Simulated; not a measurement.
# Interdiffusion of a quantum well during annealing: blurred potential and shift of the confined levels, step by step

A worked calculation. Computed by a small Python program that keeps every step. Command: `OMP_NUM_THREADS=1 python calculate.py 3007401 3007402 out.jsonl qwi walk`. One thread of a shared host (Intel(R) Xeon(R) Processor @ 2.30GHz), about 0.08 s of CPU time with the checks. Intermediate numbers are printed to about 6 digits and carried at full precision; extremes and crossings named in words are read from the listed rows.

A square well of width w is blurred by Fick diffusion with a constant coefficient; band offsets are linear in composition, masses are uniform, and strain and excitons are ignored.

Inputs (values chosen for the exercise, modelled on InGaAs in GaAs): well width w = 11 nm; electron mass m_e = 0.0587 m_0; hole mass m_h = 0.363 m_0; conduction offset V_c = 0.11 eV; valence offset V_v = 0.082 eV; prefactor D0 = 0.042 cm^2/s; activation energy E = 3.39 eV; anneal temperature T = 810 C; anneal time t = 1300 s.

Constants: k_B = 8.617333262e-05 eV/K; hbar^2/(2 m_0) = 3.80998212 eV angstrom^2.

## Diffusion length

D = D0 exp(-E/(k_B T)); L = sqrt(D t); share of well material at the centre erf(w/(4L)); 1 nm = 1e-7 cm. Temperatures in kelvin are T(C) + 273.15.

diffusivity D = 7.07866e-18 cm^2/s

diffusion length L = 0.959284 nm

ratio L/w = 0.0872076

share at the centre = 0.999950

## Levels before the anneal

Square well, ground state: take the lowest root of k tan(k w/2) = kappa, k^2 = E/c, kappa^2 = (V - E)/c, c = hbar^2/(2m) with hbar^2/(2 m_0) in eV angstrom^2.

electron level before the anneal = 24.8290 meV

hole level before the anneal = 5.86444 meV

Caution: the well mass is used in the barriers too; a heavier barrier mass would lower these levels.

## Levels after the anneal

With L = sqrt(D t) and the share at the centre erf(w/(4L)). After the anneal: V(z) = V {1 - (1/2)[erf((w/2 - z)/(2L)) + erf((w/2 + z)/(2L))]}, energies counted from the original well bottom. Finite differences on 3000 points over |z| < w/2 + 6L + 25 nm; shifts are taken against the same grid with cell-averaged square steps. Rise of the bottom = V (1 - share at the centre). Overlap = |<electron|hole>|^2.

shift of the electron level = 3.347 meV

shift of the hole level = 2.193 meV

blue shift of the transition = 5.54 meV

rise of the gap at the centre = 0.00966058 meV

overlap = 0.938

The centre is still intact, so the shift comes from rounded edges that narrow the lower part of the well.

## Shift against diffusion length

First-order estimate for small L: the shift is 2 L^2 V |d(psi^2)/dz| at an edge, with psi the normalised square-well state: psi^2 = cos^2(k z)/(w/2 + 1/kappa) inside, so |d(psi^2)/dz| = k sin(k w)/(w/2 + 1/kappa).

Shifts (meV):
```
L/w   L (nm)  share at the centre  electron    hole     sum  first-order sum
0.02    0.22                    1       0.2   0.132   0.332         0.355679
0.04    0.44                    1     0.766   0.493   1.259          1.42272
0.07    0.77             1.000000     2.218   1.429   3.647          4.35707
0.1      1.1             0.999593     4.316   2.879   7.195          8.89198
0.15    1.65             0.981578     9.014   6.616   15.63          20.0070
0.2      2.2             0.922900    14.651  11.761  26.412          35.5679
0.3      3.3             0.761407    25.955   22.83  48.785          80.0278
0.45    4.95             0.567942    39.013  35.602  74.615          180.063
0.7      7.7             0.386495    52.044  47.878  99.922          435.707
1         11             0.276326    60.541  55.569  116.11          889.198
```

The sum grows as L^1.92 between the first rows (L^2, linear in time, in first order) and as L^0.42 between the last, as it bends towards the limit V_c + V_v less the original levels, 161.3 meV. The first-order form is off by +7 % in the first row and +24 % at L/w = 0.1; it needs L well below the decay length 1/kappa. At L/w = 0.2 the hole level has moved by the larger share of its offset (14.3 % for the hole, 13.3 % for the electron).

Checks made by the program: finite differences against the square-well equation (relative difference 5e-06).
